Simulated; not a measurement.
Inside a calculation. Model: Ellingham lines: oxide stability, oxygen pressures, gas ratios and reactions at interfaces. Computed by a small Python program that keeps every step. Command: `OMP_NUM_THREADS=1 python calculate.py 3000064 3000065 out.jsonl elling walk`. One thread of a shared host (Intel(R) Xeon(R) Processor @ 2.30GHz), about 0.01 s of CPU time with the checks. Intermediate numbers are printed to about 7 digits and carried at full precision; extremes and crossings named in words are read from the listed rows.

dG = dH - T dS with constant dH and dS, pure solids at unit activity unless said otherwise, pressures in bar. The gas reaction is 2 CO + O2 -> 2 CO2. Melting, changes of phase, lower oxides and carbides, which would bend or add lines, are left out.

Inputs (values chosen for the exercise, modelled on WO2 (oxide 1) and SiO2 (oxide 2)):

| quantity | value | unit |
|---|---|---|
| dH of oxide 1 | -579.1 | kJ/mol O2 |
| dS of oxide 1 | -168 | J/(mol K) |
| dH of oxide 2 | -908.2 | kJ/mol O2 |
| dS of oxide 2 | -175 | J/(mol K) |
| dH of the gas reaction | -565 | kJ/mol O2 |
| dS of the gas reaction | -174 | J/(mol K) |
| metal atoms per O2 in oxide 1, n | 1 | - |
| activity of metal 1 in an alloy | 0.095 | - |
| temperature T | 800 | K |
| gas ratio supplied, reducing over oxidising | 7.7 | - |
| dH of 2 C + O2 -> 2 CO | -223 | kJ/mol O2 |
| dS of 2 C + O2 -> 2 CO | 175 | J/(mol K) |

Reactions per mole of O2: W + O2 -> oxide 1; Si + O2 -> oxide 2. Gas buffer: CO/CO2.

Constants: R = 8.314462618 J/(mol K).

## Free energies and dissociation pressures

dG = dH - T dS; metal and oxide coexist at log10 p(O2) = dG/(R T ln 10).

dG of oxide 1 = -444.7 kJ/mol O2

dG of oxide 2 = -768.2 kJ/mol O2

log10 p(O2) of oxide 1 = -29.03536

log10 p(O2) of oxide 2 = -50.15733

Oxide 2 lies lower, so its metal takes oxygen from the other oxide. Such pressures are far below any vacuum and are set only by buffers.

## Displacement at an interface

Metal 2 + oxide 1 -> metal 1 + oxide 2 has dG_x = dG_2 - dG_1 per mole of O2 moved. With metal 1 dissolved at activity a the reaction gains n R T ln a; it is at equilibrium for log10 a* = -dG_x/(n R T ln 10). The lines cross at T_x = (dH_2 - dH_1)/(dS_2 - dS_1).

dG_x, pure metals = -323.5 kJ/mol O2

dG_x at the activity a = -339.1570 kJ/mol O2

log10 a* = 21.12197

Crossing temperature T_x: none between 300 and 2500 K

Metal 2 reduces oxide 1 at any activity of metal 1 up to 1, since a* is not below 1: an interlayer of oxide 2 grows. Compounds of the two metals and mixed oxides are left out and can change the verdict.

## The gas buffer

log10 p(O2) of the gas = dG_gas/(R T ln 10) - 2 log10(ratio); an oxide is in equilibrium with the ratio log10 r* = (dG_gas - dG_oxide)/(2 R T ln 10).

dG of the gas reaction = -425.8 kJ/mol O2

log10 p(O2) of the gas = -29.57433

log10 r* of oxide 1 = 0.6170096

log10 r* of oxide 2 = 11.17799

The gas oxidises metal 2 and keeps metal 1 clean: selective oxidation. The window for selective oxidation is 10.56 decades of the ratio wide. Caution: at 1 bar of CO this gas lies below the carbon line and would drop soot, so the ratio cannot be held.

## Temperature at which the supplied gas reduces oxide 1; reduction by carbon

With r* the gas ratio in equilibrium with oxide 1 (a higher ratio reduces it), r* = ratio at T_r = (dH_gas - dH_1)/(dS_gas - dS_1 + 2 R ln ratio), given only if between 300 and 2500 K. Carbon reduces oxide 1 at 1 bar of CO above T_C = (dH_C - dH_1)/(dS_C - dS_1); log10 p(CO) at T = (dG_1 - dG_C)/(2 R T ln 10).

T_r: 505 K

T_C = 1038.192 K

log10 p(CO) = -2.667179

The CO line falls with T because the reaction makes gas, while oxide lines rise, so they cross. Pumping CO down to 1e-6 bar lowers T_C to 622 K, where kinetics, not equilibrium, decide.

## The diagram

dG = dH - T dS for each reaction; the gas line is dG_gas - 2 R T ln(ratio), that is R T ln p(O2) of the supplied gas; the ratio in equilibrium with an oxide is log10 r* = (dG_gas - dG_oxide)/(2 R T ln 10).

Lines (kJ/mol O2):

| T (K) | oxide 1 | oxide 2 | supplied gas | log10 r* 1 | log10 r* 2 |
|---|---|---|---|---|---|
| 500 | -495.1 | -820.70 | -494.9717 | 0.8931949 | 17.90046 |
| 650 | -469.9 | -794.45 | -473.9631 | 0.7232347 | 13.76356 |
| 800 | -444.7 | -768.20 | -452.9546 | 0.6170096 | 11.17799 |
| 950 | -419.5 | -741.95 | -431.9461 | 0.5443293 | 9.40892 |
| 1100 | -394.3 | -715.70 | -410.9376 | 0.4914709 | 8.12233 |
| 1250 | -369.1 | -689.45 | -389.9291 | 0.4512985 | 7.14451 |
| 1400 | -343.9 | -663.20 | -368.9206 | 0.4197344 | 6.37623 |
| 1600 | -310.3 | -628.20 | -340.9093 | 0.3868552 | 5.57594 |

Oxide 1 is stable up to and reduced beyond a temperature between 500 and 650 K. Oxide 2 is stable in the supplied gas at all these T. The gap of log10 r* between the oxides goes from 17.0 to 5.2 decades: it is the difference in dG over 2 R T ln 10. Caution: where the gas line lies below dH_C - T dS_C, the line of 2 C + O2 -> 2 CO, as it does in the colder rows at least, a gas at 1 bar of CO would drop soot.

Checks made by the program: the equilibrium ratio against the equilibrium constant of the reduction (relative difference below 1e-10).
